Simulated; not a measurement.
Electron mobility of a polar semiconductor by Rode's iterative solution of the Boltzmann equation: one step, computed by a small program. Command: `OMP_NUM_THREADS=1 python calculate.py 3023984 3023985 out.jsonl rode walk`. One thread of a shared host (Intel(R) Xeon(R) Processor @ 2.30GHz), about 0.02 s of CPU time with the checks.

The distribution is f(E) + e F l(E) (-df/dE) cos(theta) for a weak field F, theta counted from the force; l(E) is a mean free path. Elastic processes enter by their momentum rate, polar optical phonons by out- and in-scattering terms. One valley only: where upper valleys lie close, measured mobilities are lower. The density n is prescribed, even where a narrow-gap material would have more intrinsic carriers.

Question. Rates on one ladder of the grid. Parabolic band: E = hbar^2 k^2/(2 m), speed v = hbar k/m, states per spin, volume and energy g(E) = m k/(2 pi^2 hbar^2). Masses are multiplied by m_0 and all formulas are in SI units. Phonon occupation N_q = 1/(exp(hbar w/(k_B T)) - 1). Acoustic deformation potential (elastic, equipartition, absorption and emission together): 1/tau = 2 pi k_B T D_A^2 g(E)/(hbar rho v_l^2). Piezoelectric (elastic, unscreened, momentum relaxation): 1/tau = e^2 K^2 k_B T m (1 + 2 alpha E)/(2 pi eps_s eps_0 hbar^3 k), with alpha = 0 for a parabolic band. Singly charged impurities, momentum relaxation: 1/tau = N_I e^4 m (1 + 2 alpha E) Phi/(8 pi (eps_s eps_0)^2 hbar^3 k^3), with alpha = 0 for a parabolic band. Brooks-Herring: Phi = ln(1 + b) - b/(1 + b), b = 4 k^2 L_s^2. Polar optical, unscreened: W = e^2 w (1/eps_inf - 1/eps_s) m (1 + 2 alpha E') ln|(k + k')/(k - k')| / (4 pi eps_0 hbar^2 k), times N_q for absorption (E' = E + hbar w) and N_q + 1 for emission (E' = E - hbar w > 0), with alpha = 0 for a parabolic band; mean cosine of the angle <cos> = (k^2 + k'^2)/(2 k k') - 1/ln|(k + k')/(k - k')|. Energy grid E_j = (j + 1/2) hbar w/s, j = 0, 1, ..., up to (max(eta, 0) + 18) k_B T, so that E_j +/- hbar w are grid points; l = 0 beyond the grid; integrals are sums times the spacing. With f' = f(E'): out-scattering S_o = sum over absorption and emission of W (1 - f')/(1 - f); nu = sum of elastic rates; the in-scattering weights are c+ = W_abs <cos> (1 - f')/(1 - f) for E' = E + hbar w and c- likewise for emission.

Inputs (values chosen for the exercise, modelled on GaAs): effective mass m = 0.0673 m_0; static permittivity eps_s = 12.9; high-frequency permittivity eps_inf = 10.9; density rho = 5320 kg/m^3; sound velocity v_l = 5290 m/s; acoustic deformation potential D_A = 8.3 eV; optical phonon energy hbar w = 35.6 meV; piezoelectric coupling K = 0.052; temperature T = 350 K; grid points per phonon energy s = 10.

Band: parabolic. Elastic processes: acoustic, piezoelectric, impurity.

reduced Fermi level eta = -0.3421132

ionised impurity density N_I = 6.075362e+17 1/cm^3

screening length L_s = 8.985747 nm

Constants: k_B = 8.617333262e-05 eV/K; k_B = 1.380649e-23 J/K; e = 1.602176634e-19 C; hbar = 1.054571817e-34 J s; m_0 = 9.1093837015e-31 kg; eps_0 = 8.8541878128e-12 F/m; hbar = 6.582119569e-16 eV s.

Give: Points j = s/2, s/2 + s, ... (the first seven rungs, or as many as the grid holds), rates in 1e12/s.

Answer.

Points j = s/2, s/2 + s, ... (the first seven rungs, or as many as the grid holds), rates in 1e12/s:
```
E (meV)    v (m/s)     nu    S_o     c+     c-
19.58    3.199e+05  16.00  3.941  1.611  0.000
55.18    5.370e+05   5.64  8.169  1.726  2.063
90.78    6.888e+05   3.41  9.612  1.696  3.781
126.38   8.128e+05   2.50  9.854  1.667  4.462
161.98   9.201e+05   2.04  9.729  1.640  4.724
197.58   1.016e+06   1.76  9.503  1.613  4.813
233.18   1.104e+06   1.59  9.259  1.586  4.828
```

Points one phonon energy apart are coupled only to each other, so the grid falls into s independent ladders.
